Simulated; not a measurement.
# Low-temperature mobility of a two-dimensional electron gas with static screening, step by step

A worked calculation. Computed by a small Python program that keeps every step. Command: `OMP_NUM_THREADS=1 python calculate.py 3018343 3018344 out.jsonl twodeg walk`. One thread of a shared host (Intel(R) Xeon(R) Processor @ 2.30GHz), about 0.01 s of CPU time with the checks. Intermediate numbers are printed to about 5 digits and carried at full precision; extremes and crossings named in words are read from the listed rows.

One subband is filled, the gas is degenerate and scatters at the Fermi circle; one permittivity serves on both sides of the interface. All formulas are in SI units, masses times m_0. Piezoelectric and polar phonons are left out, and n_s is taken as set by a gate, independent of N_i.

Inputs (values chosen for the exercise, modelled on a ZnO heterojunction):

| quantity | value | unit |
|---|---|---|
| in-plane mass m | 0.31 | m_0 |
| mass across the layer m_z | 0.289 | m_0 |
| permittivity eps | 8.16 | - |
| valley degeneracy g_v | 1 | - |
| sheet density n_s | 5.9e+11 | 1/cm^2 |
| depletion charge N_d | 2.9e+10 | 1/cm^2 |
| roughness height Delta | 0.55 | nm |
| correlation length Lambda | 11 | nm |
| remote charge density N_i | 1.7e+12 | 1/cm^2 |
| distance d of the charges from the interface | 16 | nm |
| density rho | 5610 | kg/m^3 |
| sound velocity v_l | 6460 | m/s |
| deformation potential D_A | 8.4 | eV |
| temperature T | 20 | K |

Wave function: ideal sheet. Roughness spectrum: exponential.

Constants: m_0 = 9.1093837015e-31 kg; e = 1.602176634e-19 C; eps_0 = 8.8541878128e-12 F/m; hbar = 1.054571817e-34 J s; k_B = 1.380649e-23 J/K.

## Fermi circle, screening and layer thickness

k_F = sqrt(2 pi n_s/g_v); E_F = hbar^2 k_F^2/(2 m); q_TF = g_v m e^2/(2 pi eps eps_0 hbar^2); Fang-Howard parameter b = [12 m_z e^2 (N_d + 11 n_s/32)/(eps eps_0 hbar^2)]^(1/3), mean depth 3/b; effective field F = e (N_d + n_s/2)/(eps eps_0).

k_F = 0.19254 1/nm

E_F = 4.5561 meV

q_TF = 1.4358 1/nm

b = 0.61619 1/nm

mean depth = 4.8687 nm

effective field F = 0.071848 MV/cm

q_TF/(2 k_F) = 3.73: screening is strong for back-scattering. Caution: k_B T exceeds a quarter of E_F, so scattering at the Fermi circle alone and zero-temperature screening are rough.

## The integrands at a few angles

Form factors of a sheet of zero thickness: G(q) = 1, P(q) = exp(-q d). Dielectric function eps(q) = 1 + q_TF G(q)/q, with q = 2 k_F sin(theta/2). Roughness: <|U|^2> = (e F)^2 S(q), S = pi Delta^2 Lambda^2/(1 + q^2 Lambda^2/2)^(3/2). Remote charges: <|U|^2> = N_i [e^2 P(q)/(2 eps eps_0 q)]^2. The last two columns are (m/(pi hbar^3)) <|U|^2>/eps(q)^2.

Integrands (1e9/(s rad)):

| theta (degrees) | q (1/nm) | G | eps(q) | roughness | remote charges |
|---|---|---|---|---|---|
| 5 | 0.01680 | 1 | 86.482 | 1.522 | 1.1384e+04 |
| 15 | 0.05026 | 1 | 29.566 | 10.793 | 3.7275e+03 |
| 30 | 0.09966 | 1 | 15.406 | 24.289 | 7.1854e+02 |
| 60 | 0.19254 | 1 | 8.457 | 27.960 | 3.2715e+01 |
| 90 | 0.27229 | 1 | 6.273 | 23.099 | 2.3167e+00 |
| 135 | 0.35576 | 1 | 5.036 | 18.078 | 1.4567e-01 |
| 180 | 0.38508 | 1 | 4.729 | 16.588 | 5.5195e-02 |

## Interface roughness

1/tau_t = (m/(pi hbar^3)) int_0^pi (1 - cos theta) <|U|^2>/eps(q)^2 dtheta; the quantum rate 1/tau_q drops the factor (1 - cos theta); 200 Gauss-Legendre points in s with theta = pi s^2, s from 0 to 1; mu = e tau_t/m.

tau_t, roughness = 16.186 ps

tau_q, roughness = 15.841 ps

roughness mobility = 91832 cm^2/(V s)

tau_t/tau_q, roughness = 1.0217

k_F Lambda = 2.12.

## Remote charges

The formulas are those given above.

tau_t, charges = 12.701 ps

tau_q, charges = 0.32002 ps

remote-charge mobility = 72059 cm^2/(V s)

tau_t/tau_q, charges = 39.687

With D = d = 16.0 nm, k_F D = 3.08 and q_TF D = 22.97. When both are large, only small angles survive the factor exp(-2 q D) and tau_t/tau_q tends to (2 k_F D)^2, here 38.0, close to the computed ratio.

## Acoustic phonons

Unscreened deformation potential in equipartition: 1/tau = m D_A^2 k_B T I/(rho v_l^2 hbar^3), I = int |psi|^4 dz = 3 b/16 for the Fang-Howard function (used for both wave-function options); mu = e tau/m. Bloch-Grueneisen temperature T_BG = 2 hbar v_l k_F/k_B.

acoustic mobility = 95468 cm^2/(V s)

T_BG = 19.001 K

Caution: T is not well above T_BG, where phonon scattering freezes out faster than equipartition says; the acoustic mobility is a lower bound.

## All together

At the Fermi circle the rates add, so 1/mu is the sum; sheet resistance 1/(n_s e mu); mean free path hbar k_F mu/e; the quantum time adds the rates 1/tau_q, with the isotropic acoustic rate e/(m mu).

Mobilities:

| process | mu (cm^2/(V s)) | share of 1/mu (%) |
|---|---|---|
| roughness | 91832 | 30.899 |
| remote charges | 72059 | 39.378 |
| acoustic phonons | 95468 | 29.722 |

mobility mu = 28375 cm^2/(V s)

sheet resistance = 372.82 ohm

mean free path = 359.60 nm

Dingle ratio tau_t/tau_q = 16.241

The largest single share of 1/mu (39 %) belongs to remote charges: they are many or near enough that screening leaves their potential the strongest. The Dingle ratio of 16.2 marks small-angle scattering by a smooth potential.

Checks made by the program: angular integral against adaptive quadrature (relative difference below 1e-10).
